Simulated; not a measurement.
# Changing the temperature T

Model: competing polymorphs of an oxide film: bulk, surface, grain-boundary, dopant and field terms. Computed by a small Python program. Command: `OMP_NUM_THREADS=1 python calculate.py 3010170 3010171 out.jsonl polymorph sweep`. One thread of a shared host (Intel(R) Xeon(R) Processor @ 2.30GHz), about 0.01 s of CPU time with the checks.

Phases: monoclinic m (reference), polar orthorhombic o, tetragonal t. Free energies per formula unit (f.u.); 1 J/m^2 x angstrom^3/nm = 6.241509 meV.

Inputs (values chosen for the exercise, of the order of those of hafnia and zirconia): energy of the polar phase o over m = 66.7 meV/f.u.; energy of the tetragonal phase t over m = 154 meV/f.u.; entropy of o over m = 0.0069 meV/(f.u. K); entropy of t over m = 0.068 meV/(f.u. K); surface energy of m = 2.86 J/m^2; surface energy of o = 2.43 J/m^2; surface energy of t = 2.13 J/m^2; volume per formula unit Omega = 34.8 angstrom^3; film thickness h = 7.3 nm; grain radius R = 4.8 nm; dopant content x = 1.6 %; shift of o per % of dopant = -7.1 meV/f.u.; shift of t per % of dopant = -12 meV/f.u.; width sigma of ln R = 0.48; interlayer thickness (SiO2) = 0.63 nm.

Geometry: free particles.

permittivities of m, o, t: [17, 30, 43]

Method:
- Bulk term b = H - T S + (shift) x, zero for m. The undoped bulk turns from m to t at T = H_t/S_t.
- Area per volume: A = 3/R for a sphere; G = b + gamma Omega A.
- With G = b + gamma Omega A (b the bulk free energy per formula unit, A the area per volume), two phases i, j cross at A_ij = (b_j - b_i)/(Omega (gamma_i - gamma_j)); o has a window only if A_mo < A_ot.
- Grain radii are log-normal by volume with median R and width sigma; the share with A above A* is that with radius below R*, R* = 3/A* (all if A* <= 0), share = (1/2) erfc[-ln(R*/R)/(sqrt 2 sigma)]. Effective permittivity of a layer of thickness h built of such grains, taken in parallel: sum of share x eps; EOT = interlayer + 3.9 h/eps.

One run for each value:
```
temperature T (K)  G(o) - G(m) (meV/f.u.)  G(t) - G(o) (meV/f.u.)  share of o  A_ot (1/nm)
200                                 -4.41                   26.51      0.4169        1.032
350                                 -5.45                   17.35      0.3510        0.891
500                                 -6.48                    8.18      0.2455        0.751
650                                 -7.52                   -0.98      0.0928        0.610
800                                 -8.55                  -10.15      0.0000        0.469
950                                 -9.59                  -19.31      0.0000        0.329
1100                               -10.62                  -28.48      0.0000        0.188
1250                               -11.66                  -37.64      0.0000        0.047
1400                               -12.69                  -46.81      0.0000       -0.093
```

Describe and explain the trends.

Over the rows, G(o) - G(m) (meV/f.u.) falls from -4.41 to -12.7; G(t) - G(o) (meV/f.u.) falls from 26.5 to -46.8; share of o falls from 0.417 to 0, flat over part of the range. G(t) - G(o) falls by 0.061 meV per kelvin, the entropy excess of t over o, and changes sign between 500 and 650 K: of these two phases t is the lower when hot and o when cold.

Caution (all rows): this is an equilibrium ranking; real films often keep the phase that nucleates first on cooling from t.

Extremes, crossings and ranges named in words are read from the listed rows.
